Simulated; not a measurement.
# Speciation in dilute and buffered hydrofluoric acid, oxide etch rate and bath loading, step by step

A worked calculation. Computed by a small Python program that keeps every step. Command: `OMP_NUM_THREADS=1 python calculate.py 3120276 3120277 out.jsonl hfetch walk`. One thread of a shared host (Intel(R) Xeon(R) Processor @ 2.30GHz), about 0.01 s of CPU time with the checks. Intermediate numbers are printed to about 7 digits and carried at full precision; extremes and crossings named in words are read from the listed rows.

Concentrations stand for activities, NH4+ and Cl- are spectators, and water ionisation is neglected. H, F and HF2 denote the ions H+, F- and HF2-. The base temperature is 298 K.

Inputs (values chosen for the exercise, of the order of those for thermal oxide at room temperature): HF added = 2 mol/L; NH4F added = 0.67 mol/L; HCl added = 0 mol/L; K1 = [H][F]/[HF] = 0.000631 mol/L; K2 = [HF2]/([HF][F]) = 3.76 L/mol; K3 = [H2F2]/[HF]^2 = 2.54 L/mol; rate constant of neutral HF k_a = 9.3 nm L/(min mol); rate constant of HF2 k_b = 64 nm L/(min mol); activation energy = 0.38 eV; temperature error = 2.3 K; oxide removed per wafer = 1.7 nm; wafer diameter = 30 cm; bath volume = 20 L; wafers processed = 2000.

Constants: k_B = 8.617333262e-05 eV/K.

## One trial

Fluoride balance: [HF] + [F] + 2 [HF2] + 2 [H2F2] = HF added + NH4F added. Acid balance: [H] + [HF] + [HF2] + 2 [H2F2] = HF added + HCl added. For a trial [H], [HF] = [H][F]/K1, and the fluoride balance is a quadratic in [F]. Take pH = 3. The residual is the left side of the acid balance less the right.

[F] = 0.2807090 mol/L

[HF] = 0.4448637 mol/L

[HF2] = 0.4695383 mol/L

[H2F2] = 0.5026753 mol/L

residual = -0.07924732 mol/L

The residual is negative, so the pH lies below 3.

## Bisection in pH

Ten halvings of the interval from -1 to 7; a positive residual moves the lower end up.

Steps:
```
step       low      high  trial pH  residual (mol/L)
1     -1.00000  7.000000  3.000000        -0.0792473
2     -1.00000  3.000000  1.000000         0.7566035
3      1.00000  3.000000  2.000000         0.5552648
4      2.00000  3.000000  2.500000         0.3340739
5      2.50000  3.000000  2.750000         0.1505211
6      2.75000  3.000000  2.875000         0.0404061
7      2.87500  3.000000  2.937500        -0.0184102
8      2.87500  2.937500  2.906250         0.0112753
9      2.90625  2.937500  2.921875        -0.0035011
10     2.90625  2.921875  2.914062         0.0039041
```

## Equilibrium

The root is refined to 1e-13 in pH = -log10 [H].

pH = 2.918186

[F] = 0.2437567 mol/L

[HF] = 0.4663817 mol/L

[HF2] = 0.4274506 mol/L

[H2F2] = 0.5524802 mol/L

The largest share of the fluorine, 41 %, is in the dimer. Caution: at ionic strengths above about 0.5 mol/L activities differ much from concentrations, so pH and rates are only indicative.

## Etch rate

Rate = k_a ([HF] + 2 [H2F2]) + k_b [HF2], an empirical two-term form. Time = oxide/rate; a temperature error changes the rate by exp((E_a/k_B)(1/298 - 1/(298 + error))) - 1.

etch rate = 41.97032 nm/min

share of HF2 in the rate = 65.18139 %

etch time = 2.430289 s

rate change from the temperature error = 12.00079 %

## Trading HF for NH4F at fixed fluoride

Total fluoride is held at HF + NH4F added, without HCl; x is the share added as HF.

Against x:
```
x           pH  [F] (mol/L)  [HF] (mol/L)  [HF2] (mol/L)  rate (nm/min)
0.05  5.464455     2.417031     0.0131461      0.1194725        7.77666
0.15  4.811151     1.927529     0.0471868      0.3419867       22.43118
0.30  4.208221     1.272076     0.1248138      0.5969855       40.10383
0.40  3.874551     0.923597     0.1953900      0.6785360       47.04708
0.50  3.579393     0.657256     0.2743547      0.6780077       49.50007
0.60  3.311901     0.458264     0.3541486      0.6102237       48.27330
0.75  2.915547     0.242629     0.4670535      0.4260858       41.91884
0.90  2.381163     0.086366     0.5690509      0.1847915       32.41733
1.00  1.439620     0.010850     0.6248361      0.0254900       25.88734
```

[HF2] is largest at x = 0.4 and the rate at x = 0.5 among these rows; HF2 needs both HF and F. At its best the mixture etches 1.91 times as fast as HF alone.

## Bath loading

Loading: SiO2 + 6 HF -> 2 H + SiF6(2-) + 2 H2O. With y mol/L of oxide dissolved, 6 y of fluoride is bound and 4 y of acid is used up: the balances use fluoride - 6 y and acid - 4 y. y = wafers x area x thickness x 0.03745 mol/cm^3/volume, one face of each wafer.

oxide dissolved y = 0.4500214 mmol/L

pH after loading = 2.917912

rate after loading = 41.91857 nm/min

change of the rate = -0.1233117 %

Checks made by the program: charge balance [H] + [NH4] = [F] + [HF2] + [Cl] (relative difference below 1e-10).
